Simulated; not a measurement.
Worked calculation: virtual-crystal alloy A(1-x)B(x) in sp3s* tight binding. Values are carried at full precision from step to step, so a last printed digit may differ when a step is redone from the rounded ones.

Virtual crystal: a(x) = (1 - x) aA + x aB (Vegard); the six levels are averaged linearly; the seven couplings follow Harrison's rule, V(x) a(x)^2 = (1 - x) V_A aA^2 + x V_B aB^2. No spin-orbit coupling and no disorder. Gaps are measured from the top of the valence band at Gamma; the Delta value is the minimum on (kx,0,0) for kx from 0.5 to 1.

Parameters, chosen for this exercise (A near a published set for InAs, B for AlAs; such sets place X and L only to about 0.5 eV; not measured data): aA = 6.056 angstrom (lattice constant of A); aB = 5.657 angstrom (of B); pA = (-9.57, 0.913, -2.723, 3.719, 7.434, 6.735, -5.593, 1.834, 4.479, 3.026, 5.446, 3.37, 3.903) eV (order Esa, Epa, Esc, Epc, Exa, Exc, Vss, Vxx, Vxy, Vsapc, Vscpa, Vxapc, Vpaxc); pB = (-7.554, 0.987, -1.161, 3.6, 7.476, 6.715, -6.671, 1.871, 4.279, 5.091, 5.501, 4.529, 4.977) eV (the same for B); x = 0.81 (fraction of B).

## Parameters of the alloy

Form a(x) and the thirteen parameters.

a(x) = 5.7328 angstrom

parameters (eV): Esa -7.9370, Epa 0.9729, Esc -1.4578, Epc 3.6226, Exa 7.4680, Exc 6.7188, Vss -6.4474, Vxx 1.8645, Vxy 4.3246, Vsapc 4.6570, Vscpa 5.4934, Vxapc 4.2866, Vpaxc 4.7530

Against a plain linear average the 1/a^2 rule changes Vss by +18.8 meV and Vxy by +7.6 meV.

## Levels at Gamma

The parameters stand in the order Esa, Epa, Esc, Epc, Exa, Exc, Vss, Vxx, Vxy, Vsapc, Vscpa, Vxapc, Vpaxc. At k = 0 the s levels are the roots of [[Esa, Vss], [Vss, Esc]] and the p levels those of [[Epa, Vxx], [Vxx, Epc]]; the direct gap runs from the lower p root to the lower of the two upper roots.

s roots (eV): [-11.9130, 2.5181]

p roots (eV): [0.0105, 4.5851]

direct gap = 2.5077 eV

The lowest empty level at Gamma is s-like.

## The Hamiltonian at L

sp3s* tight binding, nearest neighbours only: anion (a) at 0, cation (c) at a/4 (1,1,1), orbitals s, px, py, pz, s* on each; k in units of 2 pi/a. With phases e_j = exp(i (pi/2) k.n_j) for n = (1,1,1), (1,-1,-1), (-1,1,-1), (-1,-1,1): g0 = (e1+e2+e3+e4)/4, g1 = (e1+e2-e3-e4)/4, g2 = (e1-e2+e3-e4)/4, g3 = (e1-e2-e3+e4)/4. The diagonal holds the levels Esa, Epa, Exa (s*) and Esc, Epc, Exc. Anion-cation block: <sa|sc> = Vss g0; <sa|xc> = Vsapc g1; <xa|sc> = -Vscpa g1; <xa|xc> = Vxx g0; <xa|yc> = <ya|xc> = Vxy g3, <xa|zc> = <za|xc> = Vxy g2, <ya|zc> = <za|yc> = Vxy g1; <s*a|xc> = Vxapc g1; <xa|s*c> = -Vpaxc g1; y and z take g2 and g3 in place of g1; s-s* and s*-s* vanish.

k = (1/2,1/2,1/2); parameters in the order Esa, Epa, Esc, Epc, Exa, Exc, Vss, Vxx, Vxy, Vsapc, Vscpa, Vxapc, Vpaxc.

g0, g1, g2, g3: [0.3536-0.3536i, -0.3536+0.3536i, -0.3536+0.3536i, -0.3536+0.3536i]

H (eV), rows sa, xa, ya, za, s*a, sc, xc, yc, zc, s*c and columns alike:
```
[[-7.9370, 0, 0, 0, 0, -2.2795+2.2795i, -1.6465+1.6465i, -1.6465+1.6465i, -1.6465+1.6465i, 0],
 [0, 0.9729, 0, 0, 0, 1.9422-1.9422i, 0.6592-0.6592i, -1.5290+1.5290i, -1.5290+1.5290i, 1.6804-1.6804i],
 [0, 0, 0.9729, 0, 0, 1.9422-1.9422i, -1.5290+1.5290i, 0.6592-0.6592i, -1.5290+1.5290i, 1.6804-1.6804i],
 [0, 0, 0, 0.9729, 0, 1.9422-1.9422i, -1.5290+1.5290i, -1.5290+1.5290i, 0.6592-0.6592i, 1.6804-1.6804i],
 [0, 0, 0, 0, 7.4680, 0, -1.5156+1.5156i, -1.5156+1.5156i, -1.5156+1.5156i, 0],
 [-2.2795-2.2795i, 1.9422+1.9422i, 1.9422+1.9422i, 1.9422+1.9422i, 0, -1.4578, 0, 0, 0, 0],
 [-1.6465-1.6465i, 0.6592+0.6592i, -1.5290-1.5290i, -1.5290-1.5290i, -1.5156-1.5156i, 0, 3.6226, 0, 0, 0],
 [-1.6465-1.6465i, -1.5290-1.5290i, 0.6592+0.6592i, -1.5290-1.5290i, -1.5156-1.5156i, 0, 0, 3.6226, 0, 0],
 [-1.6465-1.6465i, -1.5290-1.5290i, -1.5290-1.5290i, 0.6592+0.6592i, -1.5156-1.5156i, 0, 0, 0, 3.6226, 0],
 [0, 1.6804+1.6804i, 1.6804+1.6804i, 1.6804+1.6804i, 0, 0, 0, 0, 0, 6.7188]]
```

## Levels at L

Diagonalise H; four bands are filled. The top of the valence band is the lower p root at Gamma.

levels (eV): [-10.3948, -6.0728, -1.0685, -1.0685, 2.3960, 3.5683, 5.6640, 5.6640, 8.9641, 10.9268]

gap from the valence top to L = 2.3855 eV

## The three valleys

The same at Gamma, along Delta and at L.

gaps (eV): Gamma 2.5077, Delta 2.2289, L 2.3855

position of the Delta minimum = 1.000 2 pi/a

In this model the alloy is indirect, with its lowest valley at X, the end of the Delta line, and the next 157 meV above. So small a spacing lies within the error of the model, so its order says little about the real alloy. The bowing from disorder and bond relaxation, left out here, lowers real gaps, by tenths of an eV in badly matched pairs.

## Checks

- Direct gap from the blocks against the full matrix: both 2.50767.

(a small program, `OMP_NUM_THREADS=1 python calculate.py 1481981 1481982 out.jsonl`, Intel(R) Xeon(R) Processor @ 2.30GHz, 1 thread, shared host, about 0.05 s.)
